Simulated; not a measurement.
Transient enhanced diffusion after implantation: plus-n interstitials, dissolving clusters and loss to the surface. From one set of inputs to another, one input at a time. Computed by a small Python program. Command: `OMP_NUM_THREADS=1 python calculate.py 3011662 3011663 out.jsonl ted ladder`. One thread of a shared host (Intel(R) Xeon(R) Processor @ 2.30GHz), about 0.01 s of CPU time with the checks.

The implant leaves n Q interstitials in clusters at depth R_p. While clusters last they hold the free interstitials at a supersaturation S = C_I/C_I*; interstitials drain to the surface, and the part f_I of the dopant diffusion that uses interstitials speeds up in proportion to S.

The inputs printed are set A. Set A is modelled on arsenic in silicon; the values taken over come from a set modelled on boron in silicon. Inputs not listed in the table keep their values of set A, so the rows need not describe a real material.

Inputs (values chosen for the exercise, modelled on arsenic in silicon):

| quantity | value | unit |
|---|---|---|
| dopant prefactor D0 | 7.65 | cm^2/s |
| dopant activation energy E | 3.98 | eV |
| interstitial share f_I of the diffusion | 0.4 | - |
| prefactor of D_I C_I* | 1.4e+26 | 1/(cm s) |
| activation energy of D_I C_I* | 4.95 | eV |
| prefactor S0 of the supersaturation | 5e-05 | - |
| energy E_S of the supersaturation | 1.57 | eV |
| implant dose Q | 2.3e+14 | 1/cm^2 |
| interstitials kept per ion n | 2 | - |
| depth of the damage R_p | 43 | nm |
| surface recombination length L_s | 18 | nm |
| starting width of the dopant profile sigma_0 | 14 | nm |
| anneal (peak) temperature T | 875 | C |
| hold time t | 1.2 | s |

Anneal: isothermal.

Constants: k_B = 8.617333262e-05 eV/K.

Method:
- D* = D0 exp(-E/(k_B T)); D_I C_I* = P0 exp(-E_I/(k_B T)); S = 1 + S0 exp(E_S/(k_B T)); flux to the surface J = D_I C_I* (S - 1)/(R_p + L_s); D/D* = f_I S + (1 - f_I)/S, taking vacancies as depleted to 1/S. 1 nm = 1e-7 cm.
- Temperatures in kelvin are T(C) + 273.15.
- Isothermal: T is constant for the time t. Integrate dN/dt = -J while N > 0 from N = n Q, and d(Dt)/dt = D* (D/D*) while N > 0, D* afterwards; sigma^2 = sigma_0^2 + 2 (Dt).

Each row keeps all changes above it:

| input moved | from | to | budget (Dt) with the transient (cm^2) | final width sigma (nm) | enhancement D/D* |
|---|---|---|---|---|---|
| set A | - | - | 4.857e-15 | 14.03 | 156.2 |
| implant dose Q (1/cm^2) | 2.3e+14 | 2.4e+14 | 4.857e-15 | 14.03 | 156.2 |
| prefactor of D_I C_I* (1/(cm s)) and activation energy of D_I C_I* (eV) | 1.4e+26, 4.95 | 1.7e+26, 4.99 | 4.857e-15 | 14.03 | 156.2 |
| starting width of the dopant profile sigma_0 (nm) | 14 | 6.5 | 4.857e-15 | 6.57 | 156.2 |
| depth of the damage R_p (nm) | 43 | 8.9 | 4.857e-15 | 6.57 | 156.2 |
| anneal (peak) temperature T (C) | 875 | 775 | 4.745e-16 | 6.51 | 708.3 |
| surface recombination length L_s (nm) | 18 | 25 | 4.745e-16 | 6.51 | 708.3 |
| hold time t (s) | 1.2 | 1.3 | 5.140e-16 | 6.51 | 708.3 |

Budget (Dt) with the transient goes from 4.86e-15 to 5.14e-16, a factor 0.106 in all. The largest single move comes from anneal (peak) temperature T (a factor 0.0977). Final width sigma goes from 14.0 to 6.51, a factor 0.464 in all. The largest single move comes from starting width of the dopant profile sigma_0 (a factor 0.468). Enhancement D/D* goes from 156 to 708, a factor 4.54 in all. The largest single move comes from anneal (peak) temperature T (a factor 4.54). The single moves hold for this order of the switches; the total does not depend on the order.

Caution (all rows): at doses this high heavy ions amorphise the silicon, boron forms immobile clusters with interstitials, and loops may form; each changes the number of interstitials released. Caution (all rows): a constant S is a simplification: real clusters ripen, so S falls during the anneal; extrinsic diffusion, dopant clustering and the effect of the surface on the dopant profile are ignored.

Extremes, crossings and ranges named in words are read from the listed rows.
